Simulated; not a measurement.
Ellingham lines: oxide stability, oxygen pressures, gas ratios and reactions at interfaces: one step, computed by a small program. Command: `OMP_NUM_THREADS=1 python calculate.py 3028926 3028927 out.jsonl elling walk`. One thread of a shared host (Intel(R) Xeon(R) Processor @ 2.30GHz), about 0.01 s of CPU time with the checks.

dG = dH - T dS with constant dH and dS, pure solids at unit activity unless said otherwise, pressures in bar. The gas reaction is 2 H2 + O2 -> 2 H2O. Melting, changes of phase, lower oxides and carbides, which would bend or add lines, are left out.

Problem. The gas buffer. log10 p(O2) of the gas = dG_gas/(R T ln 10) - 2 log10(ratio); an oxide is in equilibrium with the ratio log10 r* = (dG_gas - dG_oxide)/(2 R T ln 10).

Inputs (values chosen for the exercise, modelled on HfO2 (oxide 1) and SiO2 (oxide 2)):
```
quantity                                     value       unit
dH of the gas reaction                        -492  kJ/mol O2
dS of the gas reaction                        -110  J/(mol K)
temperature T                                  850          K
gas ratio supplied, reducing over oxidising     31          -
```

Reactions per mole of O2: Hf + O2 -> oxide 1; Si + O2 -> oxide 2. Gas buffer: H2/H2O.

dG of oxide 1 = -986.2 kJ/mol O2

dG of oxide 2 = -754.4 kJ/mol O2

Constants: R = 8.314462618 J/(mol K).

Give: dG of the gas reaction; log10 p(O2) of the gas; log10 r* of oxide 1; log10 r* of oxide 2.

Solution.

dG of the gas reaction = -398.5 kJ/mol O2

log10 p(O2) of the gas = -27.471

log10 r* of oxide 1 = 18.057

log10 r* of oxide 2 = 10.935
